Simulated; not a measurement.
# p-channel MOS with a buried SiGe layer: buried and surface channels, step by step

A small program, about 0.02 s, one thread, Intel Xeon 2.30GHz (shared host): `OMP_NUM_THREADS=1 python calculate.py 2042165 2042166 out.jsonl` Printed values are rounded.

Gate, insulator, undoped silicon cap (tc), undoped SiGe layer (tw), n-type body with full ionisation. One permittivity for all semiconductor layers. u is the upward band bending at the top of the SiGe layer, where the buried holes p2 sit as a sheet; the surface holes p1 sit at the insulator. Each sheet is one two-dimensional band: p = D Vt ln(1 + exp(eta)), D = m m0 q/(pi hbar^2). E0 = Eg - Vt ln(Nc/Nd) is the height of the Fermi level above the valence edge in the neutral body. Cox = eps0 eox/tox.

Values chosen for this exercise; band and dielectric values close to those of silicon:
- T = 300 K (temperature)
- Eg = 1.12 eV (band gap)
- eps_r = 11.5 (relative permittivity)
- Nc = 2.77e19 cm^-3 (conduction-band density of states at T)
- eox = 8.93 (relative permittivity of the gate insulator (close to aluminium oxide))
- tox = 9.2 nm (insulator thickness)
- Nd = 1.5e17 cm^-3 (donor density of the body below the channel)
- Vfb = 0.71 V (flat-band voltage)
- x = 0.49 (germanium fraction of the buried layer)
- kv = 0.8 eV (valence-band offset per unit of x)
- tc = 1.6 nm (silicon cap thickness)
- tw = 3.6 nm (thickness of the SiGe layer)
- m1 = 0.55 m0 (density-of-states mass of holes at the surface)
- m2 = 0.2 m0 (density-of-states mass of holes in the SiGe)
- u1 = 55 cm^2/(V s) (hole mobility at the surface)
- u2 = 290 cm^2/(V s) (hole mobility in the SiGe)
- Eq = 0.06 eV (quantisation energy, taken equal in both channels)
- Vg = -0.81 V (gate voltage)

Constants: q = 1.602176634e-19 C, kB = 1.380649e-23 J/K, hbar = 1.054571817e-34 J s, m0 = 9.1093837015e-31 kg, Vt = kB T/q, eps0 = 8.8541878128e-14 F/cm where lengths are in cm. Results are converted to the units shown.

Range of the model: Fixed quantisation energies and sheet charges are rough: real levels rise with the field, and thin caps let the two channels merge.

## Starting value

u = 0.74 V.

u at the start = 0.74 V

## Iteration 1: new u

Depletion below the SiGe: u - Vt = q Nd W^2/(2 eps0 eps_r) + q Nd W tw/(eps0 eps_r); N_dep = Nd W; eta2 = (u + kv x - Eq - E0)/Vt; us = u + q (N_dep + p2) tc/(eps0 eps_r); eta1 = (us - Eq - E0)/Vt; Vg = Vfb - us - q (N_dep + p1 + p2)/Cox. Newton step u(new) = u - (Vg(u) - Vg)/s, s = dVg/du by central differences over 1e-6 V.

W = 74.2747 nm
N_dep = 1.11412e12 cm^-2
p2 = 7.33463e12 cm^-2
us = 0.952704 V
p1 = 1.64331e11 cm^-2
Vg(u) = -1.84837 V
s = -21.8273
u after iteration 1 = 0.692428 V

## Iteration 2: new u

As before.

W = 71.6419 nm
N_dep = 1.07463e12 cm^-2
p2 = 3.71308e12 cm^-2
us = 0.812962 V
p1 = 7.48432e8 cm^-2
Vg(u) = -0.995638 V
s = -15.7035
u after iteration 2 = 0.680606 V

## Iteration 3: new u

As before.

W = 70.9733 nm
N_dep = 1.06460e12 cm^-2
p2 = 2.93895e12 cm^-2
us = 0.781399 V
p1 = 2.20766e8 cm^-2
Vg(u) = -0.817792 V
s = -14.3287
u after iteration 3 = 0.680062 V

## Course of the iteration

Stop when the step is below 1e-10 V, or after 40 iterations.

Course of the iteration:
```
iteration,u before the step (V),step (V)
1,0.74,-0.0476
2,0.692428,-0.0118
3,0.680606,-5.44e-4
4,0.680062,-1.36e-6
5,0.680061,-8.56e-12
```

Converged in 5 iterations.

## Hole sheets and mean mobility

converged u = 0.680061 V

Depletion below the SiGe: u - Vt = q Nd W^2/(2 eps0 eps_r) + q Nd W tw/(eps0 eps_r); N_dep = Nd W; eta2 = (u + kv x - Eq - E0)/Vt; us = u + q (N_dep + p2) tc/(eps0 eps_r); eta1 = (us - Eq - E0)/Vt; Vg = Vfb - us - q (N_dep + p1 + p2)/Cox. Share p2/(p1 + p2); mean mobility (u1 p1 + u2 p2)/(p1 + p2); field in the cap q (N_dep + p2)/(eps0 eps_r).

p2 = 2.90518e12 cm^-2
p1 = 2.09071e8 cm^-2
share in the SiGe = 99.9928 %
mean mobility = 289.983 cm^2/(V s)
field in the cap = 0.624568 MV/cm
drop across the cap = 0.0999308 V

The drop across the cap is 0.255 of the offset kv x = 0.392 eV, so the surface is the shallower well for holes.
